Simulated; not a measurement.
# Inputs raised by 10 %, one at a time

Model: sublimation growth of silicon carbide: vapour species, transport through an inert gas, growth rate and heat balance. Computed by a small Python program. Command: `OMP_NUM_THREADS=1 python calculate.py 3121069 3121070 out.jsonl pvt sens`. One thread of a shared host (Intel(R) Xeon(R) Processor @ 2.30GHz), about 0.01 s of CPU time with the checks.

One-dimensional transport from source to seed; both surfaces are in equilibrium with SiC and carbon. Silicon is in excess in the vapour, so the carbon flux sets the growth. Molar volume of SiC 12.47 cm^3/mol; masses 28.09, 68.18 and 52.11 g/mol for Si, Si2C and SiC2.

Inputs (values chosen for the exercise, of the order of those over SiC in contact with graphite):
```
quantity,value,unit
A(Si),12.82,-
B(Si),27490,K
A(Si2C),14.9,-
B(Si2C),34130,K
A(SiC2),15.1,-
B(SiC2),34050,K
seed temperature T,2560,K
source less seed temperature,34,K
gap L,0.35,cm
inert gas pressure p,10000,Pa
diffusivity at 273 K and 1e5 Pa,0.14,cm^2/s
temperature exponent of D,1.82,-
sticking coefficient alpha,0.59,-
boule length,3.9,cm
```

Constants: k_B = 1.380649e-23 J/K; u = 1.6605390666e-27 kg; N_A = 6.02214076e+23 1/mol.

Method:
- log10(p_i/Pa) = A_i - B_i/T.
- Si/C = (p_Si + 2 p_Si2C + p_SiC2)/(p_Si2C + 2 p_SiC2); the carbon carried is p_Si2C + 2 p_SiC2.
- D = D0 (T_m/273)^n (1e5/p) at the mean temperature T_m. Flux of species i: J_i = (p_source - p_seed)/(R_d + R_i), R_d = k_B T_m L/D, R_i = 2 sqrt(2 pi m_i k_B T_m)/alpha for the two surfaces. Growth rate = (J_Si2C + 2 J_SiC2) V_m/N_A.
- Excess silicon = (J_Si + 2 J_Si2C + J_SiC2)/(J_Si2C + 2 J_SiC2) - 1.

Runs:
```
input moved,from,to,growth rate (mm/h),Si/C in the vapour at the seed,excess silicon per SiC grown,R_d/R_i for SiC2
base run,-,-,0.38885,1.5812,0.41895,31.716
source less seed temperature (K),34,37.4,0.43654,1.5812,0.41648,31.688
gap L (cm),0.35,0.385,0.35452,1.5812,0.41858,34.887
inert gas pressure p (Pa),10000,11000,0.35452,1.5812,0.41858,34.887
diffusivity at 273 K and 1e5 Pa (cm^2/s),0.14,0.154,0.42639,1.5812,0.41935,28.832
sticking coefficient alpha,0.59,0.649,0.38997,1.5812,0.41858,34.887
boule length (cm),3.9,4.29,0.38885,1.5812,0.41895,31.716
```

Exponents ln(y'/y) / ln(x'/x):
```
input,growth rate,Si/C in the vapour at the seed,excess silicon per SiC grown,R_d/R_i for SiC2
source less seed temperature,1.214,0,-0.062,-0.009
gap L,-0.970,0,-0.009,1.000
inert gas pressure p,-0.970,0,-0.009,1.000
diffusivity at 273 K and 1e5 Pa,0.967,0,0.010,-1.000
sticking coefficient alpha,0.030,0,-0.009,1.000
boule length,0.000,0,0.000,0.000
```

Among the inputs moved here: growth rate answers most in size to source less seed temperature (exponent +1.214), next to gap L (-0.970); its exponent is below 0.0005 for boule length. Its exponent -0.970 in gap L: diffusion through the gas. Its exponent -0.970 in inert gas pressure p: diffusion through the gas. Si/C in the vapour at the seed hardly depends on these (all exponents below 0.005). Excess silicon per SiC grown answers most in size to source less seed temperature (exponent -0.062), next to diffusivity at 273 K and 1e5 Pa (+0.010); its exponent is below 0.0005 for boule length. R_d/R_i for SiC2 answers most in size to gap L (exponent +1.000), and about equally to inert gas pressure p (+1.000), diffusivity at 273 K and 1e5 Pa (-1.000), sticking coefficient alpha (+1.000); its exponent is below 0.0005 for boule length.
